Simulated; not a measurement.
Changing the time t: interstitial-substitutional diffusion of a fast metal impurity in a wafer (kick-out and dissociative mechanisms). Computed by a small Python program. Command: `OMP_NUM_THREADS=1 python calculate.py 3031668 3031669 out.jsonl kickout sweep`. One thread of a shared host (Intel(R) Xeon(R) Processor @ 2.30GHz), about 1 s of CPU time with the checks.

The metal moves as an interstitial A_i and dissolves on lattice sites either by kicking out a self-interstitial (A_i = A_s + I) or by filling a vacancy (A_i + V = A_s). With A_i at its solubility, local equilibrium and c = C_s/C_s*, self-interstitials and vacancies obey C_I/C_I* = 1/c and C_V/C_V* = c.

Inputs (values chosen for the exercise, loosely like those of gold in silicon):
```
quantity                            value      unit
prefactor of D_i C_i*             2.7e+21  1/(cm s)
energy of D_i C_i*                   3.02        eV
prefactor of D_I C_I*             1.3e+26  1/(cm s)
energy of D_I C_I*                   4.91        eV
prefactor of D_V C_V*             5.8e+22  1/(cm s)
energy of D_V C_V*                   4.12        eV
prefactor of the solubility C_s*  8.2e+22    1/cm^3
energy of C_s*                       1.77        eV
temperature T                         950         C
wafer thickness d                     775        um
```

Constants: k_B = 8.617333262e-05 eV/K.

Method:
- Each transport product and the solubility is prefactor x exp(-energy/(k_B T)). D_A = D_i C_i*/C_s*, D_K = D_I C_I*/C_s*, D_F = D_V C_V*/C_s*.
- Temperatures in kelvin are T(C) + 273.15.
- Pure kick-out: the centre rises as c_m = (2/d) sqrt(pi D_K t) while c_m is small. Pure dissociative or sink-rich cases give erfc profiles with depth 2 sqrt(D_F t) or 2 sqrt(D_A t). The short time that the interstitial metal needs to fill the wafer is neglected.
- In defect-free silicon dc/dt = d/dx [(D_K/c^2 + D_F) dc/dx], c = 1 at both faces.
- Numerical solution on half the wafer: 70 cells graded towards the face (edges at (d/2)(j/70)^2.5), flux = -gradient of the potential u = -D_K/c + D_F c, start c = 1e-4, stiff integration with tolerance 1e-6; results hold three digits (further zeros are padding). Metal per area = 2 C_s* x integral of c over the half wafer.

One run for each value:
```
time t (s)  centre value c, numerical  centre value c_m, closed form  metal dissolved per area (1/cm^2)
430                            0.0128                         0.0128                           1.03e+13
1300                           0.0223                         0.0223                           1.69e+13
4200                           0.0401                         0.0401                           2.82e+13
13000                          0.0707                         0.0705                           4.58e+13
40000                          0.1240                         0.1237                           7.31e+13
130000                         0.2250                         0.2231                           1.17e+14
390000                         0.3880                         0.3864                           1.74e+14
```

Describe and explain the trends.

Over the rows, centre value c, numerical rises from 0.0128 to 0.388 (exponent d ln y / d ln x about 0.50 throughout); centre value c_m, closed form rises from 0.0128 to 0.386 (exponent d ln y / d ln x about 0.50 throughout); metal dissolved per area (1/cm^2) rises from 1.03e13 to 1.74e14 (exponent d ln y / d ln x 0.45 between the first rows and 0.36 between the last). The exponent of centre value c, numerical stays at 0.50: the kick-out law. At the low end the exponent of metal dissolved per area is 0.45, close to 0.50: diffusive uptake.

Caution (rows 430): D_K/(D_A c) at the centre exceeds 0.05: the metal interstitials fall below their solubility there, and the model gives c too high by about D_K/D_A.
